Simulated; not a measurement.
Low-temperature mobility of a two-dimensional electron gas with static screening. Changing the distance d of the charges from the interface. Computed by a small Python program. Command: `OMP_NUM_THREADS=1 python calculate.py 3012038 3012039 out.jsonl twodeg sweep`. One thread of a shared host (Intel(R) Xeon(R) Processor @ 2.30GHz), about 0.05 s of CPU time with the checks.

One subband is filled, the gas is degenerate and scatters at the Fermi circle; one permittivity serves on both sides of the interface. All formulas are in SI units, masses times m_0. Piezoelectric and polar phonons are left out, and n_s is taken as set by a gate, independent of N_i.

Inputs (values chosen for the exercise, modelled on a GaN heterojunction):
```
quantity                     value    unit
in-plane mass m              0.205     m_0
mass across the layer m_z    0.193     m_0
permittivity eps              9.59       -
valley degeneracy g_v            1       -
sheet density n_s          3.4e+12  1/cm^2
depletion charge N_d         2e+10  1/cm^2
roughness height Delta        0.41      nm
correlation length Lambda      3.5      nm
remote charge density N_i  6.5e+11  1/cm^2
density rho                   6150  kg/m^3
sound velocity v_l            8100     m/s
deformation potential D_A        9      eV
temperature T                   40       K
```

Wave function: ideal sheet. Roughness spectrum: exponential.

Constants: m_0 = 9.1093837015e-31 kg; e = 1.602176634e-19 C; eps_0 = 8.8541878128e-12 F/m; hbar = 1.054571817e-34 J s; k_B = 1.380649e-23 J/K.

Method:
- k_F = sqrt(2 pi n_s/g_v); E_F = hbar^2 k_F^2/(2 m); q_TF = g_v m e^2/(2 pi eps eps_0 hbar^2); Fang-Howard parameter b = [12 m_z e^2 (N_d + 11 n_s/32)/(eps eps_0 hbar^2)]^(1/3), mean depth 3/b; effective field F = e (N_d + n_s/2)/(eps eps_0).
- Form factors of a sheet of zero thickness: G(q) = 1, P(q) = exp(-q d). Dielectric function eps(q) = 1 + q_TF G(q)/q, with q = 2 k_F sin(theta/2).
- Roughness: <|U|^2> = (e F)^2 S(q), S = pi Delta^2 Lambda^2/(1 + q^2 Lambda^2/2)^(3/2).
- 1/tau_t = (m/(pi hbar^3)) int_0^pi (1 - cos theta) <|U|^2>/eps(q)^2 dtheta; the quantum rate 1/tau_q drops the factor (1 - cos theta); 200 Gauss-Legendre points in s with theta = pi s^2, s from 0 to 1; mu = e tau_t/m.
- Remote charges: <|U|^2> = N_i [e^2 P(q)/(2 eps eps_0 q)]^2.
- Unscreened deformation potential in equipartition: 1/tau = m D_A^2 k_B T I/(rho v_l^2 hbar^3), I = int |psi|^4 dz = 3 b/16 for the Fang-Howard function (used for both wave-function options); mu = e tau/m. Bloch-Grueneisen temperature T_BG = 2 hbar v_l k_F/k_B.
- At the Fermi circle the rates add, so 1/mu is the sum; sheet resistance 1/(n_s e mu); mean free path hbar k_F mu/e; the quantum time adds the rates 1/tau_q, with the isotropic acoustic rate e/(m mu).

One run for each value; columns: (1) distance d of the charges from the interface (nm); (2) remote-charge mobility (cm^2/(V s)); (3) tau_t/tau_q, charges; (4) mobility mu (cm^2/(V s)); (5) tau_q, charges (ps):
```
(1)            (2)         (3)    (4)     (5)
0.50    1.8248e+03  2.0067e+00   1580  0.1060
0.97    3.4617e+03  2.8016e+00   2676  0.1440
1.90    1.0710e+04  5.5553e+00   5612  0.2247
3.60    5.0467e+04  1.5864e+01   9557  0.3708
14.00   2.0266e+06  1.9423e+02  11721  1.2161
27.00   1.3132e+07  6.7706e+02  11779  2.2606
52.00   8.8483e+07  2.4175e+03  11788  4.2660
100.00  6.0941e+08  8.7535e+03  11789  8.1145
```

Give the missing row, distance d of the charges from the interface (nm) = 7.10.

Computed row; columns: (1) distance d of the charges from the interface (nm); (2) remote-charge mobility (cm^2/(V s)); (3) tau_t/tau_q, charges; (4) mobility mu (cm^2/(V s)); (5) tau_q, charges (ps):
```
(1)          (2)         (3)    (4)     (5)
7.10  3.1253e+05  5.5297e+01  11361  0.6588
```

Interpolating between the two neighbouring rows (the first column on a logarithmic scale, the others too where they are positive) misses most in mobility mu (cm^2/(V s)), by 6.8 %. Over the rows, remote-charge mobility (cm^2/(V s)) rises from 1820 to 6.09e8 (exponent d ln y / d ln x 0.97 between the first rows and 3.0 between the last); tau_t/tau_q, charges rises from 2.01 to 8750 (exponent d ln y / d ln x 0.50 between the first rows and 2.0 between the last); mobility mu (cm^2/(V s)) rises from 1580 to 11800 (exponent d ln y / d ln x 0.79 between the first rows and 1.7e-4 between the last). At the high end the exponent of remote-charge mobility is 2.95, close to 3: the d^3 law of a wide spacer. tau_q grows only by a factor 76.6 while the remote-charge mobility grows by 334000: a spacer removes large-angle events first.

Caution (all rows): T is below the Bloch-Grueneisen temperature T_BG, so equipartition fails: the acoustic mobility is only a lower bound and the acoustic share of 1/mu is overstated.
